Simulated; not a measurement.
# Inputs raised by 10 %, one at a time

Model: mobility limited by charged threading dislocations. Computed by a small Python program. Command: `OMP_NUM_THREADS=1 python calculate.py 3015745 3015746 out.jsonl disl sens`. One thread of a shared host (Intel(R) Xeon(R) Processor @ 2.30GHz), about 0.01 s of CPU time with the checks.

Parallel lines trap electrons, one site every c, and the current flows across them. Donors are taken as fully ionised and statistics as non-degenerate; SI units, mass times m_0.

Inputs (values chosen for the exercise, modelled on AlN):
```
quantity,value,unit
effective mass m,0.34,m_0
permittivity eps,8.5,-
site spacing c along the line,4.98,angstrom
largest filling f_0,1,-
acceptor level E_t below the band edge,0.51,eV
dislocation density N_dis,2.6e+10,1/cm^2
donor density N,1.6e+18,1/cm^3
lattice mobility at 300 K,340,cm^2/(V s)
temperature T,300,K
```

Band: parabolic. Filling of the line: limited by its own charge.

Constants: m_0 = 9.1093837015e-31 kg; k_B = 1.380649e-23 J/K; hbar = 1.054571817e-34 J s; e^2/(4 pi eps_0) = 14.39964548 eV angstrom; k_B = 8.617333262e-05 eV/K; eps_0 = 8.8541878128e-12 F/m; e = 1.602176634e-19 C.

Method:
- Filling f solves f = min(f_0, f*), where f* makes the line potential equal the available energy: (e^2 f/(4 pi eps eps_0 c)) (2 ln(R/r_0) - 1) = E_t - k_B T ln(N_c/N), R = sqrt(f/(pi c N)) the Read radius, r_0 = c/f, N_c = 2 (m k_B T/(2 pi hbar^2))^(3/2). Free electrons n = N - f N_dis/c; screening length lambda = sqrt(eps eps_0 k_B T/(e^2 n)).
- tau(k) = hbar^3 (eps eps_0)^2 c^2 (1 + 4 lambda^2 k^2)^(3/2)/(N_dis m e^4 f^2 lambda^4), k the wave number across the lines; mu_dis = (e/m) int x tau exp(-x) dx with x = hbar^2 k^2/(2 m k_B T), 160 Gauss-Legendre points in sqrt(x) from 0 to sqrt(32). Closed form for lambda k >> 1: mu = 30 sqrt(2 pi) (eps eps_0)^2 c^2 (k_B T)^(3/2)/(N_dis e^3 f^2 lambda sqrt(m)).
- Other processes: Brooks-Herring mobility of a classical gas, mu_I = 128 sqrt(2 pi) (eps eps_0)^2 (k_B T)^(3/2)/(N e^3 sqrt(m) [ln(1 + b) - b/(1 + b)]), b = 24 m k_B T lambda^2/hbar^2; lattice mobility times (T/300 K)^(-2); Matthiessen's rule.

Runs:
```
input moved,from,to,total mobility (cm^2/(V s)),dislocation mobility (cm^2/(V s)),resistivity (ohm cm),impurity mobility (cm^2/(V s))
base run,-,-,180.2,1113,0.02484,584.5
effective mass m (m_0),0.34,0.374,174.1,1063,0.02570,536.6
permittivity eps,8.5,9.35,189.1,1143,0.02386,678.6
dislocation density N_dis (1/cm^2),2.6e+10,2.86e+10,176.7,1003,0.02571,581.0
donor density N (1/cm^3),1.6e+18,1.76e+18,178.0,1143,0.02261,555.3
lattice mobility at 300 K (cm^2/(V s)),340,374,189.3,1113,0.02365,584.5
acceptor level E_t below the band edge (eV),0.51,0.561,176.5,991,0.02558,582.5
```

Exponents ln(y'/y) / ln(x'/x):
```
input,total mobility,dislocation mobility,resistivity,impurity mobility
effective mass m,-0.362,-0.477,0.355,-0.899
permittivity eps,0.506,0.284,-0.422,1.566
dislocation density N_dis,-0.203,-1.089,0.359,-0.063
donor density N,-0.125,0.280,-0.991,-0.538
lattice mobility at 300 K,0.518,0.000,-0.518,0.000
acceptor level E_t below the band edge,-0.217,-1.215,0.306,-0.036
```

To which inputs is each result most sensitive?

Among the inputs moved here: total mobility answers most in size to lattice mobility at 300 K (exponent +0.518), next to permittivity eps (+0.506). Dislocation mobility answers most in size to acceptor level E_t below the band edge (exponent -1.215), next to dislocation density N_dis (-1.089); its exponent is below 0.0005 for lattice mobility at 300 K. resistivity answers most in size to donor density N (exponent -0.991), next to lattice mobility at 300 K (-0.518). Impurity mobility answers most in size to permittivity eps (exponent +1.566), next to effective mass m (-0.899); its exponent is below 0.0005 for lattice mobility at 300 K.

Caution (all rows): the Read radius sqrt(f/(pi c N)) exceeds three screening lengths: the line potential is not weak, and the Born approximation overstates the scattering, possibly several times.
